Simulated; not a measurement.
# Changing the pressure p

Model: gas equilibrium in the Si-H-Cl system over solid silicon: deposition, etching and selectivity. Computed by a small Python program. Command: `OMP_NUM_THREADS=1 python calculate.py 3014999 3015000 out.jsonl sicl sweep`. One thread of a shared host (Intel(R) Xeon(R) Processor @ 2.30GHz), about 0.3 s of CPU time with the checks.

Ideal gas over pure silicon; species H2, HCl, SiCl4, SiHCl3, SiH2Cl2, SiCl2; Cl2 and SiH4 are negligible. Pressures in bar.

Inputs (values chosen for the exercise, modelled on the Si-H-Cl system):
```
quantity                        value  unit
temperature T                    1140     K
source per H2 in the feed y_s  0.0044     -
HCl per H2 in the feed y_h     0.0013     -
start: log10 p(HCl)/bar            -3     -
largest number of steps            60     -
```

Silicon source: SiCl4.

dH of formation from Si, H2, Cl2 (kJ/mol): HCl -94.03, SiCl4 -663.1, SiHCl3 -499.8, SiH2Cl2 -324.1, SiCl2 -170.8

dS of formation (J/(mol K)): HCl 5.87, SiCl4 -127, SiHCl3 -102, SiH2Cl2 -94.6, SiCl2 36.9

Constants: R = 8.314462618 J/(mol K).

Method:
- Per H2: Cl = 4 y_s + y_h, H = 2 + y_h, Si = y_s. Cl/H is conserved; Si/Cl is not.
- K_i = exp[-(dH_i - T dS_i)/(R T)]. Eliminating Cl2 with HCl, a species SiH_a Cl_c has p = K_i K_HCl^(-c) p(HCl)^c p(H2)^((a - c)/2) =: Q_i p(HCl)^c p(H2)^((a - c)/2).
- Two unknowns: for a trial p(HCl), p(H2) follows from the sum of pressures = p; the residual is r = log10[(sum c p)/(2 p(H2) + sum a p)] - log10(Cl/H), the sums running over all species with c chlorine and a hydrogen atoms, HCl included.
- Newton steps in log10 p(HCl) with a backward difference of 1e-6; where no p(H2) fits (a dash) the trial is lowered by 0.5 and later steps stay below it, by halving; the larger root for p(H2) is taken; stop at |r| < 1e-10.
- (Si/Cl) in equilibrium = sum of silicon species/(sum c p). Yield = 1 - (Si/Cl)eq/(Si/Cl)feed: positive for deposition, negative for etching. The feed is at the boundary when y_s/(Cl per H2) equals the equilibrium ratio.

One run for each value:
```
pressure p (bar)  equilibrium yield  Si/Cl in equilibrium  share of chlorine as HCl
0.003                       0.76078               0.05569                   0.87997
0.008                       0.73312               0.06213                   0.85494
0.022                       0.67411               0.07587                   0.80253
0.058                       0.57952               0.09789                   0.72135
0.16                        0.44615               0.12894                   0.61265
0.42                        0.30208               0.16248                   0.50274
1.1                         0.15620               0.19644                   0.39959
3                           0.01181               0.23005                   0.30625
```

Over the rows, equilibrium yield falls from 0.761 to 0.0118; Si/Cl in equilibrium rises from 0.0557 to 0.230 (exponent d ln y / d ln x 0.11 between the first rows and 0.16 between the last); share of chlorine as HCl falls from 0.880 to 0.306 (exponent d ln y / d ln x -0.029 between the first rows and -0.27 between the last). Deposition from the tetra- and trichloride makes more gas molecules than it uses, so low pressure favours it; 2 HCl + Si = SiCl2 + H2 keeps the number and does not respond.

Caution (all rows): at this temperature surface kinetics limit the rate, and the equilibrium yield only bounds the size of the real one.
